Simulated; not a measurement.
Changing the boundary conductance G under the metal: time-domain thermoreflectance: layered heat flow under a modulated pulse train, and what the signal ratio measures. Computed by a small Python program. Command: `OMP_NUM_THREADS=1 python calculate.py 3113904 3113905 out.jsonl tdtr sweep`. One thread of a shared host (Intel(R) Xeon(R) Processor @ 2.30GHz), about 0.2 s of CPU time with the checks.

Pulses repeat at 80 MHz; heat is laid down at the surface, all layers are isotropic, and the film is in perfect contact with the substrate.

Inputs (values chosen for the exercise, modelled on aluminium on beta-Ga2O3): metal thickness d = 110 nm; metal conductivity = 130 W/(m K); metal heat capacity = 2.42 MJ/(m^3 K); film thickness = 5.6 nm; film conductivity = 4.9 W/(m K); film heat capacity = 1.7 MJ/(m^3 K); substrate conductivity kappa = 16.2 W/(m K); substrate heat capacity C = 3.35 MJ/(m^3 K); modulation frequency f = 2 MHz; spot radius w (1/e^2, pump and probe) = 25 micrometre; delay t = 200 ps.

Stack: metal, film, substrate.

Method:
- Penetration depth sqrt(kappa/(pi f C)); effusivity sqrt(kappa C); cooling time of the metal d C_m/G; Kapitza length kappa/G.
- For radial wave number k and angular frequency W each layer has u = sqrt(4 pi^2 k^2 + i W C/kappa) and gamma = kappa u. Surface impedance from below: Z = 1/gamma for the substrate; a layer of thickness L maps Z to (Z + tanh(u L)/gamma)/(1 + gamma Z tanh(u L)); a boundary adds 1/G.
- Response per absorbed watt H(W) = 2 pi int_0^(2/w) Z(k, W) exp(-pi^2 k^2 w^2) k dk by 20 Gauss-Legendre points.
- Signal: X + iY = sum_(m = -M..M) H(2 pi (f + m f_r)) exp(i 2 pi m f_r t) exp(-pi (m/M)^2 x 4), f_r = 80 MHz, M = 4000, with H(-W) the complex conjugate of H(W); V_in = X, V_out = Y, ratio = -V_in/V_out.

One run for each value:
```
boundary conductance G under the metal (MW/(m^2 K))  ratio -V_in/V_out  V_in (K/mW)  cooling time of the metal (ps)
10                                                              1.9563     0.059892                           26620
19                                                              2.2557     0.045735                           14011
37                                                              2.2954     0.037186                            7195
72                                                              2.2543     0.033078                            3697
140                                                             2.2110     0.031098                            1901
270                                                             2.1641     0.029870                             986
520                                                             2.1142     0.028915                             512
1000                                                            2.0702     0.028183                             266
```

What does the table show?

Over the rows, ratio -V_in/V_out goes from 1.96 through a maximum among these rows, 2.30 at 37.0, to 2.07; V_in (K/mW) falls from 0.0599 to 0.0282 (exponent d ln y / d ln x -0.42 between the first rows and -0.039 between the last); cooling time of the metal (ps) falls from 26600 to 266 (exponent d ln y / d ln x about -1.0 throughout).

Extremes, crossings and ranges named in words are read from the listed rows.
